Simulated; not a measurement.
What moves the results: six-band k.p model of the valence band of a wurtzite crystal. A value that a table varies takes the place of the one given here.

At k = 0: E1 = D1c + D2c + Te + Le (pure HH); E2, E3 = Le + u +/- sqrt(u^2 + 2 D3c^2), u = (D1c - D2c + Te)/2, D1c = Dcr, D2c = D3c = Dso/3. The weight of LH in state 2 is fL = (E2 - Le)^2/((E2 - Le)^2 + 2 D3c^2). Relative strengths of transitions to the conduction band: for E perpendicular to c (TE) 1/2, fL/2, (1 - fL)/2; for E along c (TM) 0, 1 - fL, fL, with one momentum element for both directions.

Strain of a c-plane layer: exx = eyy = e_par, ezz = -2 (C13/C33) e_par; Le = D1 ezz + D2 (exx + eyy), Te = D3 ezz + D4 (exx + eyy).

Conduction edge: Ec = (top of the unstrained valence band) + Eg + (a1 + D1) ezz + (a2 + D2)(exx + eyy).
Constants: kB = 8.617333262e-05 eV/K.

Parameters, chosen for this exercise (near those of AlGaN; not measured data):

| symbol | value | unit | meaning |
|---|---|---|---|
| Dcr | -0.1398 | eV | crystal-field splitting |
| Dso | 0.019 | eV | spin-orbit splitting |
| Eg | 5.521 | eV | direct gap at Gamma from the top of the unstrained valence band |
| a1 | -3.9 | eV | gap potential along c |
| a2 | -11.37 | eV | gap potential in the plane |
| D1 | -13.69 | eV |  |
| D2 | 6.91 | eV |  |
| D3 | 8.83 | eV |  |
| D4 | -3.85 | eV |  |
| C13 | 111 | GPa |  |
| C33 | 378 | GPa |  |
| T | 300 | K | temperature |
| e_par | -0.0174 |  | exx = eyy of a c-plane layer |

## Strain and the order of the valence edges

Edges from the unstrained top. Degree of polarisation (TE - TM)/(TE + TM), each state weighted by exp(E/kT) alone (equal densities of states).

Results:

| e_par (%) | E1 (meV) | E2 (meV) | E3 (meV) | fL | lowest transition (eV) | polarisation |
|---|---|---|---|---|---|---|
| -1.20 | -241.7 | -248.7 | -268.5 | 0.714 | 5.7458 | 0.272 |
| -0.90 | -214.8 | -194.8 | -229.9 | 0.070 | 5.7031 | -0.421 |
| -0.60 | -187.9 | -130.6 | -201.7 | 0.016 | 5.6431 | -0.826 |
| -0.30 | -160.9 | -65.4 | -174.3 | 0.007 | 5.5822 | -0.954 |
| 0.00 | -134.0 | 0.0 | -147.2 | 0.004 | 5.5210 | -0.987 |
| 0.30 | -107.1 | 65.5 | -120.2 | 0.002 | 5.4598 | -0.996 |
| 0.60 | -80.2 | 131.0 | -93.2 | 0.002 | 5.3985 | -0.998 |
| 0.90 | -53.2 | 196.5 | -66.2 | 0.001 | 5.3372 | -0.999 |
| 1.20 | -26.3 | 262.0 | -39.3 | 0.001 | 5.2759 | -0.999 |

What can be read from the table?

E1 = E2 requires Dcr + Te = 0, which here falls at e_par = -1.08 %, inside the sweep: state 1 is on top for smaller e_par and state 2 beyond. The polarisation goes from +0.27 to -1.00 and changes sign between -1.20 and -0.90 %; the lowest transition moves by -196 meV per 1 % on average.

## Crystal field against spin-orbit coupling

No strain; Dcr is varied.

Results:

| Dcr (meV) | Dcr/Dso | E1 (meV) | E2 (meV) | E3 (meV) | E1 - E2 (meV) | E1 - E3 (meV) | fL |
|---|---|---|---|---|---|---|---|
| -50.7 | -2.67 | -44.4 | 1.4 | -58.4 | -45.7 | 14.0 | 0.023 |
| -25.3 | -1.33 | -19.0 | 2.4 | -34.0 | -21.3 | 15.0 | 0.065 |
| -12.7 | -0.67 | -6.4 | 3.6 | -22.6 | -9.9 | 16.2 | 0.136 |
| -6.3 | -0.33 | 0.0 | 4.6 | -17.3 | -4.6 | 17.3 | 0.212 |
| 0.0 | 0.00 | 6.3 | 6.3 | -12.7 | 0.0 | 19.0 | 0.333 |
| 6.3 | 0.33 | 12.6 | 8.9 | -9.0 | 3.7 | 21.6 | 0.499 |
| 12.7 | 0.67 | 19.0 | 12.7 | -6.3 | 6.3 | 25.4 | 0.667 |
| 25.3 | 1.33 | 31.6 | 22.5 | -3.6 | 9.1 | 35.2 | 0.864 |
| 50.7 | 2.67 | 57.0 | 46.1 | -1.7 | 10.9 | 58.8 | 0.964 |

What can be read from the table?

At Dcr = 0 the cubic pattern returns: E1 = E2, E3 lies Dso = 19.0 meV lower and fL = 0.333 (1/3). For large positive Dcr, E1 - E2 tends to 2 Dso/3 = 12.7 meV (last row 10.9) and state 2 turns LH-like; for negative Dcr state 2 rises to the top and turns CH-like (98 % in the first row). In every row the two splittings add up to Dcr + Dso and multiply to (2/3) Dcr Dso.

## What each parameter does

Splittings at k = 0 under the strain, fL and the lowest transition. Each row changes one parameter from the base and keeps the others.

Results:

| case | E1 - E2 (meV) | E1 - E3 (meV) | fL | lowest transition (eV) |
|---|---|---|---|---|
| base | 11.65 | 91.76 | 0.9873 | 5.7866 |
| e_par = -0.01392 | 10.41 | 48.16 | 0.9401 | 5.7603 |
| D1 = -16.428 eV | 11.65 | 91.76 | 0.9873 | 5.7866 |
| D3 = 7.064 eV | 11.36 | 74.01 | 0.9791 | 5.8047 |
| a2 = -9.096 eV | 11.65 | 91.76 | 0.9873 | 5.7075 |
| C33 = 302.4 GPa | 11.88 | 114.10 | 0.9923 | 5.7541 |
| C13 = 88.8 GPa | 11.36 | 74.01 | 0.9791 | 5.8126 |
| D2 = 8.292 eV | 11.65 | 91.76 | 0.9873 | 5.7866 |
| Dcr = -0.11184 eV | 11.92 | 119.46 | 0.9930 | 5.7588 |

What can be read from the table?

The largest shifts from the base row, up to three for each result and ties (the steps differ in size, so this ranks the rows, not the parameters). E1 - E2 (meV): e_par -1.25, D3 -0.29, C13 -0.29; unchanged at the printed digits by D1, a2 and D2. E1 - E3 (meV): e_par -43.60, Dcr +27.70, C33 +22.34; unchanged at the printed digits by D1, a2 and D2. fL: e_par -0.0472, D3 -0.0082, C13 -0.0082; unchanged at the printed digits by D1, a2 and D2. lowest transition (eV): a2 -0.0791, C33 -0.0325, Dcr -0.0278; unchanged at the printed digits by D1 and D2. D1 and D2 shift all valence edges and the conduction edge alike, so they drop out of splittings and transitions.

A small program; command `OMP_NUM_THREADS=1 python calculate.py 1081172 1081173 out.jsonl`; about 0.01 s on one thread of a shared Intel(R) Xeon(R) Processor @ 2.30GHz.
